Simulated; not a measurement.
## Repeaters on a long line

k repeaters of size h (resistance R0/h, input and output capacitance h C0 each) cut the line into k parts: t = k [0.69 (R0/h)(c Lr/k + 2 h C0) + 0.38 r c (Lr/k)^2 + 0.69 r (Lr/k) h C0]. The best size is h = sqrt(R0 c/(r C0)) for any k. Switched capacitance c Lr + 2 k h C0.

Values chosen for this exercise:

| symbol | value | unit | meaning |
|---|---|---|---|
| R0 | 6000 | ohm | resistance of a unit repeater |
| C0 | 0.051 | fF | input capacitance of a unit repeater |
| Lr | 1200 | um | length of the long line |

r = 1054.92 ohm/um
c = 0.0312501 fF/um

The same in every row: best h = 1.8668.

Result of one run:
```
k    t at best h (ps)  t at h/2 (ps)  capacitance at best h (fF)  capacitance at h/2 (fF)
413            384.40         425.99                      116.14                   76.821
```

What becomes of these results when the number of repeaters k is changed from 413 to 289, all else the same?

Result of the changed run:
```
k    t at best h (ps)  t at h/2 (ps)  capacitance at best h (fF)  capacitance at h/2 (fF)
289            350.78         392.36                      92.531                   65.015
```

The whole series:
```
k    t at best h (ps)  t at h/2 (ps)  capacitance at best h (fF)  capacitance at h/2 (fF)
1               18206          18248                      37.691                   37.595
31             761.33         802.91                      43.403                   40.452
62             483.46         525.04                      49.306                   43.403
103            384.96         426.54                      57.113                   47.307
155            348.16         389.74                      67.015                   52.257
207            340.88         382.46                      76.916                   57.208
289            350.78         392.36                      92.531                   65.015
413            384.40         425.99                      116.14                   76.821
620            457.23         498.82                      155.56                   96.529
```

The delay goes from 18200 through a minimum of 341 (at k = 207 among the rows listed) to 457 ps; the continuous optimum is k = Lr sqrt(0.38 r c/(1.38 R0 C0)) = 207. At the best row, halving their size costs 12.2 % in delay and saves 25.6 % of the switched capacitance.

A small program, `OMP_NUM_THREADS=1 python calculate.py 2100060 2100061 out.jsonl`; Intel Xeon 2.30GHz, shared host, one thread, about 0.01 s.
